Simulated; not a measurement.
Worked calculation: sublimation growth of silicon carbide: vapour species, transport through an inert gas, growth rate and heat balance. Computed by a small Python program that keeps every step. Command: `OMP_NUM_THREADS=1 python calculate.py 3121378 3121379 out.jsonl pvt walk`. One thread of a shared host (Intel(R) Xeon(R) Processor @ 2.30GHz), about 0.01 s of CPU time with the checks. Intermediate numbers are printed to about 6 digits and carried at full precision; extremes and crossings named in words are read from the listed rows.

One-dimensional transport from source to seed; both surfaces are in equilibrium with SiC and carbon. Silicon is in excess in the vapour, so the carbon flux sets the growth. Molar volume of SiC 12.47 cm^3/mol; masses 28.09, 68.18 and 52.11 g/mol for Si, Si2C and SiC2.

Inputs (values chosen for the exercise, of the order of those over SiC in contact with graphite): A(Si) = 12.8; B(Si) = 27520 K; A(Si2C) = 14.89; B(Si2C) = 34120 K; A(SiC2) = 15.09; B(SiC2) = 34110 K; seed temperature T = 2580 K; source less seed temperature = 50 K; gap L = 2 cm; inert gas pressure p = 13000 Pa; diffusivity at 273 K and 1e5 Pa = 0.11 cm^2/s; temperature exponent of D = 1.65; sticking coefficient alpha = 1; thermal conductivity of the crystal = 0.3 W/(cm K); heat released per mole of SiC = 613 kJ/mol; boule length = 2.8 cm.

Constants: k_B = 1.380649e-23 J/K; u = 1.6605390666e-27 kg; N_A = 6.02214076e+23 1/mol.

## Vapour at seed and source

log10(p_i/Pa) = A_i - B_i/T. Si/C = (p_Si + 2 p_Si2C + p_SiC2)/(p_Si2C + 2 p_SiC2); the carbon carried is p_Si2C + 2 p_SiC2.

pressures at the seed (Pa): Si 135.936, Si2C 46.259, SiC2 73.972

pressures at the source (Pa): Si 216.831, Si2C 82.531, SiC2 131.953

Si/C in the vapour at the seed = 1.55726

total at the source = 431.315 Pa

ratio of carbon carried, source over seed = 1.78388

Si is the main species at the seed.

## Transport and growth rate

D = D0 (T_m/273)^n (1e5/p) at the mean temperature T_m. Flux of species i: J_i = (p_source - p_seed)/(R_d + R_i), R_d = k_B T_m L/D, R_i = 2 sqrt(2 pi m_i k_B T_m)/alpha for the two surfaces. Growth rate = (J_Si2C + 2 J_SiC2) V_m/N_A. Excess silicon = (J_Si + 2 J_Si2C + J_SiC2)/(J_Si2C + 2 J_SiC2) - 1.

D = 34.9835 cm^2/s

R_d/R_i for SiC2 = 735.202

fluxes (1/(cm^2 s)): Si 3.93037e+16, Si2C 1.76133e+16, SiC2 2.81600e+16

growth rate = 0.0551135 mm/h

excess silicon per SiC grown = 0.388958

time for the boule at this rate = 508.043 h

Diffusion through the gas limits the rate. These fluxes carry 0.39 silicon atoms per SiC beyond what growth needs; they must escape or react with the walls, and the source is left rich in carbon.

## Self-heating of the growth face

The heat of growth q = rate x heat/V_m must flow back through the boule and raises its face by q h/k. With the back of the boule held at T, the face sits at T + x where x = q(T + x, dT - x) h/k; other heat flows are left out.

heat of growth at the first rate = 0.0752574 W/cm^2

rise of the face x = 0.695085 K

rate with self-heating = 0.0545393 mm/h

loss of rate = 1.04181 %

## Pressure as the throttle

The formulas are those given above.

Against the inert gas pressure:
```
p (Pa)   D (cm^2/s)  R_d/R_i for SiC2  rate (mm/h)
10      4.54786e+04       5.65540e-01  2.53989e+01
30      1.51595e+04       1.69662e+00  1.48656e+01
100     4.54786e+03       5.65540e+00  6.06605e+00
300     1.51595e+03       1.69662e+01  2.25422e+00
1000    4.54786e+02       5.65540e+01  7.04598e-01
3000    1.51595e+02       1.69662e+02  2.37712e-01
10000   4.54786e+01       5.65540e+02  7.16174e-02
30000   1.51595e+01       1.69662e+03  2.39015e-02
80000   5.68482e+00       4.52432e+03  8.96649e-03
```

The exponent d ln(rate)/d ln p is -0.49 between the first rows and -1.00 between the last; R_d equals R_i at p = 18 Pa. At 8e4 Pa the rate is 0.013 of that at 1000 Pa, which is why a high pressure can hold growth back during heat-up. Rows with p below a few times 430 Pa, the vapour pressure of the source, are outside the dilute model.

Checks made by the program: small-dT limit of the rate against the derivative of the pressures (relative difference 6e-06).
